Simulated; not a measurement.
Heavy doping: band filling, gap narrowing, band tails and the effective intrinsic density: one step, computed by a small program. Command: `OMP_NUM_THREADS=1 python calculate.py 3012524 3012525 out.jsonl gapnarrow walk`. One thread of a shared host (Intel(R) Xeon(R) Processor @ 2.30GHz), about 0.02 s of CPU time with the checks.

An n-type crystal above its Mott density, with all dopants ionised: n = N_D - N_A, ionised centres N_I = N_D + N_A. Valleys are taken as spherical with mass m_e.

Task: Screening, narrowing and potential fluctuations. Screening: q^2 = (e/(eps eps_0)) dn/dE_F. Exchange lowers the conduction band by (1/pi) k_F e^2/(4 pi eps_0 eps) (T = 0 Hartree-Fock at k_F, taken as a rigid shift). Screening raises the valence band by (q/2) e^2/(4 pi eps_0 eps) (static Coulomb hole). The narrowing is the sum; electron correlation and carrier-ion shifts are left out. Root-mean-square potential of randomly placed ions: V_rms = (e^2/(4 pi eps_0 eps)) sqrt(2 pi N_I/q).

Inputs (values chosen for the exercise, modelled on GaN):

| quantity | value | unit |
|---|---|---|
| valleys M_c | 1 | - |
| dielectric constant eps | 9.72 | - |
| donor density N_D | 6.5e+18 | cm^-3 |
| compensation ratio N_A/N_D | 0 | - |
| temperature T | 77 | K |

Conduction band: non-parabolic (Kane).

n = 6.50e+18 cm^-3

dn/dE_F = 1.511493e+20 cm^-3/eV

Constants: e = 1.602176634e-19 C; eps_0 = 8.8541878128e-12 F/m; e^2/(4 pi eps_0) = 14.39964548 eV angstrom; k_B = 8.617333262e-05 eV/K.

Give: screening length 1/q; exchange term; Coulomb-hole term; gap narrowing; V_rms.

Result:

screening length 1/q = 18.852 angstrom

exchange term = 27.226 meV

Coulomb-hole term = 39.292 meV

gap narrowing = 66.518 meV

V_rms = 41.106 meV

Caution: r_s is above 1.2, where these high-density terms are rough.
